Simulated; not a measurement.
Inside a calculation. Model: photoconductance decay in a wafer: bulk and surface recombination modes, and iron detection by pair splitting. Computed by a small Python program that keeps every step. Command: `OMP_NUM_THREADS=1 python calculate.py 3110092 3110093 out.jsonl pcd walk`. One thread of a shared host (Intel(R) Xeon(R) Processor @ 2.30GHz), about 0.01 s of CPU time with the checks. Intermediate numbers are printed to about 5 digits and carried at full precision; extremes and crossings named in words are read from the listed rows.

Both faces of the wafer have the same S; injection is low and all coefficients are constant. x runs from -W/2 to W/2.

Inputs (values chosen for the exercise, modelled on p-type silicon):

| quantity | value | unit |
|---|---|---|
| thickness W | 150 | micrometre |
| diffusivity D | 30.5 | cm^2/s |
| bulk lifetime tau_b without iron | 49 | microsecond |
| surface recombination velocity S | 1 | cm/s |
| absorption coefficient alpha | 57 | 1/cm |
| iron density [Fe] | 1.4e+10 | 1/cm^3 |
| electron cross section of Fe_i | 6.2e-15 | cm^2 |
| effective electron cross section of FeB | 6.4e-16 | cm^2 |
| thermal velocity v_th | 1.1e+07 | cm/s |
| boron density N_A | 4.5e+16 | 1/cm^3 |
| storage temperature T | 298 | K |

Constants: k_B = 8.617333262e-05 eV/K.

## Newton steps for the first mode

h = S W/(2 D). Solve f(b) = b sin b - h cos b = 0 from b = (pi/2) sqrt(h/(h + pi^2/4)), with f'(b) = (1 + h) sin b + b cos b; four steps.

h = 2.4590e-04

Steps:

| step | b | residual f(b) |
|---|---|---|
| 0 | 0.015680 | -4.3498e-09 |
| 1 | 0.015681 | 0 |
| 2 | 0.015681 | 0 |
| 3 | 0.015681 | 0 |
| 4 | 0.015681 | 0 |

## Decay rates of the even modes

Even modes cos(a x) obey b tan b = S W/(2 D) with b = a W/2, odd modes sin(a x) obey -b cot b = S W/(2 D); each decays at the rate 1/tau_b + D a^2.

The first four even modes: b, surface rate and decay time:

| n | b_n | surface rate D a^2 (1/s) | decay time (microsecond) |
|---|---|---|---|
| 0 | 1.5681e-02 | 1.3332e+02 | 4.8682e+01 |
| 1 | 3.1417e+00 | 5.3518e+06 | 1.8614e-01 |
| 2 | 6.2832e+00 | 2.1406e+07 | 4.6671e-02 |
| 3 | 9.4248e+00 | 4.8164e+07 | 2.0754e-02 |

## Effective lifetime

tau_eff is the decay time of the first mode. The surface time is 1/(D a^2) of that mode; shortcuts for it are W/(2 S), W^2/(pi^2 D) and their sum, whose error is sum/surface time - 1.

tau_eff = 48.682 microsecond

surface time = 7500.6 microsecond

W/(2 S) = 7500 microsecond

W^2/(pi^2 D) = 0.74745 microsecond

error of the sum = 0.0017690 %

tau_eff/tau_b = 0.99351

The surfaces are slow against diffusion, so W/(2 S) is the larger part. tau_eff is within 0.65 % of tau_b.

## Weights of the modes

Light from one face makes n(x, 0) proportional to exp(-alpha (x + W/2)). Only even modes carry the thickness average: weight c_n = [sin b/b] int n cos(a x) dx / (int cos^2(a x) dx x mean n), with int exp(-alpha (x + W/2)) cos(a x) dx = [alpha cos b (1 - E) + a sin b (1 + E)]/(alpha^2 + a^2), E = exp(-alpha W), and int cos^2 = W/2 + sin(2 b)/(2 a).

weights c_0 to c_5: 1.00000  0.00000  0.00000  0.00000  0.00000  0.00000

## The decay curve

Mean density = sum_n c_n exp(-t/tau_n) over 60 modes; the local decay time is -1/(d ln n/dt).

Decay:

| t / (W^2/(pi^2 D)) | t (microsecond) | mean density/start | local decay time (microsecond) |
|---|---|---|---|
| 0.02 | 0.0149 | 0.99969 | 48.668 |
| 0.05 | 0.0374 | 0.99923 | 48.671 |
| 0.10 | 0.0747 | 0.99847 | 48.674 |
| 0.20 | 0.1495 | 0.99693 | 48.677 |
| 0.50 | 0.3737 | 0.99235 | 48.680 |
| 1.00 | 0.7475 | 0.98476 | 48.682 |
| 2.00 | 1.4949 | 0.96976 | 48.682 |

The local decay time stays at 48.7 microsecond against tau_eff = 48.7. Higher modes matter little here.

## Iron from pair splitting

Low-injection rates add: 1/tau = 1/tau_eff + v_th sigma [Fe], with sigma of FeB before and of Fe_i after the pairs are split; [Fe] = C (1/tau_after - 1/tau_before), C = 1/(v_th (sigma_i - sigma_FeB)); a 1 % change needs about [Fe] = 0.01 C/tau_eff. The value for FeB is an effective one that includes re-emission from its level.

lifetime with pairs = 48.450 microsecond

lifetime after splitting = 46.520 microsecond

factor C = 1.6351e+13 microsecond/cm^3

drop of the lifetime = 3.9832 %

[Fe] for a 1 % change at this tau_eff = 3.3586e+09 1/cm^3

The other recombination paths cancel in the difference of rates, but they set how large the change is: 4.0 % asks for a careful measurement.

## Pairs form again

Association time tau_a = 5.7e5 (T/N_A) exp(0.66 eV/(k_B T)) s with T in K and N_A in 1/cm^3 (an empirical form); the unpaired share is exp(-t/tau_a).

tau_a = 9.1338 min

time until 5 % have paired = 28.110 s

time until 99 % have paired = 0.70105 h

Checks made by the program: Newton steps against bracketing (relative difference below 1e-10); sum of 400 weights (relative difference below 1e-10).
